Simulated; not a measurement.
Interface traps by the conductance method, one level: one step of the calculation.

MOS capacitor on an n-type substrate; psi is the band bending, negative in depletion; only majority carriers are counted. The traps exchange electrons with the conduction band; their admittance lies in parallel with Cd, and that pair in series with Cox and Rs. w = 2 pi f.

Task. What the bridge reads. Z = Rs + 1/(i w Cox) + 1/(Gp + i w Cp); the bridge reads 1/Z = Gm + i w Cm.

Parameters, values chosen for the exercise:
```
symbol  value      unit                       meaning
Rs      0.013  ohm cm^2  series resistance times area
f       64000        Hz              signal frequency
```

Cox = 585.27682 nF/cm^2
Gp/w = 9.6478521 nF/cm^2
Cp = 170.21863 nF/cm^2

Wanted: Cm; Gm/w.

Result.

Cm = 131.9 nF/cm^2
Gm/w = 5.880 nF/cm^2

Computed by a small program: `OMP_NUM_THREADS=1 python calculate.py 2030073 2030074 out.jsonl`, one thread of a shared Intel Xeon 2.30GHz, about 0.01 s for the whole run.
